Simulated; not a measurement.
Diffusion-limited precipitation (Ham) of oxygen in silicon, with curvature and internal gettering: one step, computed by a small program.

N equal spheres grow from a supersaturated solution; each draws the steady flux of an isolated sphere, and the matrix concentration C falls as they grow.

Question. Solubility, diffusivity and critical radius. C* and D are prefactor x exp(-energy/(k_B T)); S = C0/C*; capillary length l = 2 gamma/(C_p k_B T); critical radius r_c = l/ln S (strain ignored). Temperatures in kelvin are T(C) + 273.15.

Inputs (values chosen for the exercise, modelled on interstitial oxygen and iron in Czochralski silicon):
```
quantity                                 value    unit
oxygen concentration C0                7.7e+17  1/cm^3
solubility prefactor                   9.3e+22  1/cm^3
solubility energy                         1.52      eV
diffusion prefactor                       0.14  cm^2/s
diffusion energy                          2.51      eV
oxygen density in the precipitate C_p  4.6e+22  1/cm^3
interface energy gamma                    0.39   J/m^2
temperature T                              925       C
```

Constants: k_B = 8.617333262e-05 eV/K; k_B = 1.380649e-23 J/K.

Give: solubility C*; diffusivity D; supersaturation S; capillary length l; critical radius r_c.

Answer.

solubility C* = 3.7576e+16 1/cm^3

diffusivity D = 3.8754e-12 cm^2/s

supersaturation S = 20.492

capillary length l = 1.0250 nm

critical radius r_c = 0.33941 nm

Caution: a critical radius of a few angstrom is a cluster of a few atoms, where a continuum interface energy is only a guide.

Run time: the run behind this took 0.04 s of wall time on one thread of Intel Xeon at 2.3 GHz. The host was shared with other jobs, which can slow a run.
